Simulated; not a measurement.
Silicon, its oxide and volatile SiO: active and passive oxidation, oxide removal in vacuum and hydrogen. From time to remove the oxide in vacuum back to temperature T. Computed by a small Python program. Command: `OMP_NUM_THREADS=1 python calculate.py 3031862 3031863 out.jsonl sioeq inv`. One thread of a shared host (Intel(R) Xeon(R) Processor @ 2.30GHz), about 0.01 s of CPU time with the checks.

Ideal gases, pure solids, standard pressure 1e5 Pa; N_Si = 49.9 atoms/nm^3, N_ox = 22.1 SiO2/nm^3, masses SiO 44.085 u and O2 31.998 u.

Inputs (values chosen for the exercise, modelled on the Si-O-H system):
```
quantity                              value       unit
dH of Si + SiO2 -> 2 SiO(g)           686.7     kJ/mol
dS of Si + SiO2 -> 2 SiO(g)             331  J/(mol K)
oxide thickness d                       2.7         nm
evaporation coefficient alpha of SiO  0.013          -
```

Constants: R = 8.314462618 J/(mol K); u = 1.6605390666e-27 kg; k_B = 1.380649e-23 J/K.

Method. At the Si/SiO2 contact p_eq(SiO) = 1e5 Pa x exp[-(dH - T dS)/(2 R T)]. Free evaporation: flux = alpha p_eq/sqrt(2 pi M k_B T); two SiO remove one SiO2, so the oxide thins at flux/(2 N_ox).

Problem. A run gave the result below. Find the temperature T, known to lie between 1300 and 1700 K.

time to remove the oxide in vacuum = 0.4440182 s

Solution.

Each step takes the trial c = (a f_b - b f_a)/(f_b - f_a), f being the result less the target and a, b, c the logarithms of the listed values; c replaces end b, the old b replaces a if the sign of f changed, and otherwise f_a is halved.

Scan of the range:
```
temperature T (K)  time to remove the oxide in vacuum (s)
1300                                          1.18101e+00
1360                                          2.97453e-01
1420                                          8.42545e-02
1490                                          2.20137e-02
1550                                          7.67954e-03
1630                                          2.13001e-03
1700                                          7.66407e-04
```

False position (Illinois rule, in the logarithm of the input) inside the bracket:
```
step    end a    end b    trial  time to remove the oxide in vacuum (s)
1     1300.00  1360.00  1349.86                                0.372274
2     1300.00  1349.86  1341.61                                0.447992
3     1349.86  1341.61  1342.04                                0.443647
4     1341.61  1342.04  1342.00                                0.444016
5     1341.61  1342.00  1342.00                                0.444020
6     1342.00  1342.00  1342.00                                0.444018
```

Time to remove the oxide in vacuum falls at every point of a 13-point scan of the range (every second point is shown), so one value fits; it is bracketed by 1300 and 1360. Answer: temperature T = 1342 K.

Caution: real oxides go by voids that nucleate and spread, which takes longer than uniform thinning.
